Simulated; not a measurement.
X-ray photoelectron analysis of a thin oxide on a semiconductor: attenuation lengths, thickness, angle series and band offsets: one step, computed by a small program.

The same element is seen in the oxide and in the substrate, at nearly the same kinetic energy; films are flat and uniform, and the work function is ignored.

Problem. Band offsets by core levels. Valence band offset = (E_core - E_v)(substrate) - (E_core - E_v)(oxide) + (core level separation at the interface, oxide less substrate). The separation is made here from the given offset; a uniform field F that raises the binding energy towards the surface shifts the oxide peak by e F <z>, <z> = d/(1 - exp(-x)) - d/x, x = d/(L_o cos theta), being the mean distance from the interface. Conduction band offset = oxide gap - substrate gap - valence band offset.

Inputs (values chosen for the exercise, modelled on SiO2 on silicon): oxide gap = 8.95 eV; substrate gap = 1.12 eV; oxide thickness d = 1.8 nm; valence band offset used to make the data = 4.44 eV; core level less valence band top, substrate = 98.8 eV; core level less valence band top, thick oxide = 98.3 eV; field in the oxide = 0.8 MV/cm.

d/(L_o cos theta) = 0.5785286

Give: separation without field; <z>; separation with field; apparent valence band offset; true conduction band offset; apparent conduction band offset.

Solution.

separation without field = 3.94 eV

<z> = 0.9863 nm

separation with field = 4.019 eV

apparent valence band offset = 4.519 eV

true conduction band offset = 3.39 eV

apparent conduction band offset = 3.311 eV

The field biases both offsets by 0.079 eV, in opposite directions.
